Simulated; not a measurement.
Inside a calculation. Model: carrier lifetime from Shockley-Read-Hall, radiative, Auger and surface recombination. Computed by a small Python program that keeps every step. Command: `OMP_NUM_THREADS=1 python calculate.py 3029433 3029434 out.jsonl lifetime walk`. One thread of a shared host (Intel(R) Xeon(R) Processor @ 2.30GHz), about 0.02 s of CPU time with the checks. Intermediate numbers are printed to about 5 digits and carried at full precision; extremes and crossings named in words are read from the listed rows.

Energies are counted from the top of the valence band. Boltzmann statistics, full ionisation, and equal excess densities of electrons and holes.

Inputs (values chosen for the exercise, with bands modelled on ZnSe): gap E_g = 2.76 eV; electron mass m_e = 0.144 m_0; valleys M_c = 1; hole mass m_h = 0.774 m_0; temperature T = 350 K; doping N = 1.7e+14 cm^-3; trap level E_t = 0.912 eV; trap density N_t = 2.6e+14 cm^-3; electron cross-section sigma_n = 7.4e-16 cm^2; hole cross-section sigma_p = 3.1e-14 cm^2; radiative coefficient B = 2.5e-11 cm^3/s; Auger coefficient C_n = 4.5e-31 cm^6/s; Auger coefficient C_p = 3e-30 cm^6/s; excess density dn = 9.2e+15 cm^-3; generation rate G = 9e+20 cm^-3 s^-1; diffusion coefficient D = 2.7 cm^2/s; surface velocity S = 11 cm/s; thickness W = 110 micrometre.

Doping: n-type. Surface term: two equal surfaces.

Constants: m_0 = 9.1093837015e-31 kg; k_B = 1.380649e-23 J/K; h = 6.62607015e-34 J s; k_B = 8.617333262e-05 eV/K.

## Equilibrium densities

N_c = 2 M_c (2 pi m_e k_B T/h^2)^(3/2) and N_v = 2 (2 pi m_h k_B T/h^2)^(3/2), masses in units of m_0. n_i = sqrt(N_c N_v) exp(-E_g/2 k_B T); majority density N/2 + sqrt(N^2/4 + n_i^2), minority density n_i^2 over it.

N_c = 1.7280e+18 cm^-3

N_v = 2.1533e+19 cm^-3

n_i = 0.082072 cm^-3

n_0 = 1.70e+14 cm^-3

p_0 = 3.9622e-17 cm^-3

## Capture times and SRH densities

v = sqrt(3 k_B T/m) with m_e or m_h; tau_n0 = 1/(sigma_n v_n N_t), tau_p0 = 1/(sigma_p v_p N_t); n1 = N_c exp(-(E_g - E_t)/k_B T), p1 = N_v exp(-E_t/k_B T).

v_n = 3.3244e+07 cm/s

v_p = 1.4339e+07 cm/s

tau_n0 = 1.5635e-07 s

tau_p0 = 8.6525e-09 s

n1 = 4.2414e-09 cm^-3

p1 = 1.5881e+06 cm^-3

n1 and p1 are both far below the doping: the level acts as a deep recombination centre. Caution: the trap density is not small against the doping, so trapped charge breaks the equality of the excess densities.

## Surface lifetime

The slowest diffusion mode has x tan x = S W/(2 D) with 0 < x < pi/2 (bisection), and tau_s = W^2/(4 x^2 D). The common approximation is W/(2 S) + W^2/(pi^2 D).

x = 0.14913

tau_s = 5.0374e-04 s

approximate tau_s = 5.0454e-04 s

The approximation is off by 0.16 %. Recombination at the surfaces limits: tau_s is close to W/2S.

## Lifetimes at the given injection

With n = n_0 + dn, p = p_0 + dn and U/dn = 1/tau: (n p - n_i^2)/dn = n_0 + p_0 + dn = s; 1/tau_SRH = s/[tau_p0 (n + n1) + tau_n0 (p + p1)]; 1/tau_rad = B s; 1/tau_Aug = (C_n n + C_p p) s; the rates add, with 1/tau_s. Radiative efficiency = tau_eff/tau_rad; effective diffusion length = sqrt(D tau_eff).

tau_SRH at dn = 1.6216e-07 s

tau_rad at dn = 4.2689e-06 s

tau_Aug at dn = 0.0033543 s

effective lifetime at dn = 1.5617e-07 s

radiative efficiency at dn = 0.036583

effective diffusion length at dn = 6.4935 micrometre

SRH recombination carries 96 % of the rate; dn/N = 54 is high injection. Caution: beyond low injection D should be the ambipolar coefficient.

## Steady state under generation

dn solves dn/tau_eff(dn) = G (60 bisections in ln dn between 1e-2 and 1e22 cm^-3); the splitting of the quasi-Fermi levels is k_B T ln(n p/n_i^2).

steady excess density = 2.7174e+13 cm^-3

lifetime in the steady state = 3.0193e-08 s

quasi-Fermi splitting under G = 2.0765 eV

The splitting, an upper bound for e V_oc, is 75 % of the gap.

## Lifetime against injection

Rows stop below half the smaller effective density of states.

Lifetimes (s):
```
dn (cm^-3)         SRH   radiative       Auger   effective  radiative efficiency  fastest channel
1.00e+10    8.6617e-09  2.3528e-04  7.6854e+01  8.6613e-09            3.6813e-05              SRH
1.00e+11    8.7445e-09  2.3516e-04  7.6503e+01  8.7440e-09            3.7184e-05              SRH
1.00e+12    9.5668e-09  2.3392e-04  7.3145e+01  9.5663e-09            4.0896e-05              SRH
1.00e+13    1.7338e-08  2.2222e-04  5.0050e+01  1.7336e-08            7.8014e-05              SRH
1.00e+14    6.6558e-08  1.4815e-04  8.7870e+00  6.6519e-08            4.4901e-04              SRH
1.00e+15    1.4228e-07  3.4188e-05  2.4237e-01  1.4165e-07            4.1433e-03              SRH
1.00e+16    1.6238e-07  3.9331e-06  2.8438e-03  1.5589e-07            3.9635e-02              SRH
1.00e+17    1.6473e-07  3.9932e-07  2.8930e-05  1.1613e-07            2.9081e-01              SRH
```

tau_SRH goes from 8.66e-9 s at low injection (the minority capture time, 8.65e-9 s) to 1.65e-7 s in the last row; at high injection it tends to tau_n0 + tau_p0 = 1.65e-7 s. Ruling channel by row: SRH from 1e10 cm^-3.

## Where in the gap a trap does harm

Low injection: tau = [tau_p0 (n_0 + n1) + tau_n0 (p_0 + p1)]/(n_0 + p_0). Depleted region (n = p = 0): generation lifetime tau_g = (tau_p0 n1 + tau_n0 p1)/n_i. n1 = N_c exp(-(E_g - E_t)/k_B T), p1 = N_v exp(-E_t/k_B T).

The same trap at other energies:
```
E_t (eV)  SRH lifetime (s)  generation lifetime (s)
0.166           8.0629e-05               1.6699e+11
0.414           3.0300e-08               4.4839e+07
0.690           8.6548e-09               4.7581e+03
0.966           8.6525e-09               5.0490e-01
1.242           8.6525e-09               5.3577e-05
1.380           8.6525e-09               5.5436e-07
1.518           8.6525e-09               2.4363e-07
1.794           8.6525e-09               2.2423e-03
2.070           8.6526e-09               2.1131e+01
2.346           8.7487e-09               1.9913e+05
2.594           3.6670e-07               7.4164e+08
```

The SRH lifetime (other channels left aside) stays within 10 % of its least value, among these rows, from E_t = 0.69 to 2.346 eV. The generation lifetime has a sharp minimum, among these rows at 1.518 eV and exactly at 1.462 eV, where tau_p0 n1 = tau_n0 p1, since generation needs two thermal jumps and the larger one rules.

Checks made by the program: n1 p1 = n_i^2 (relative difference below 1e-10); x tan x at the root (relative difference below 1e-10).
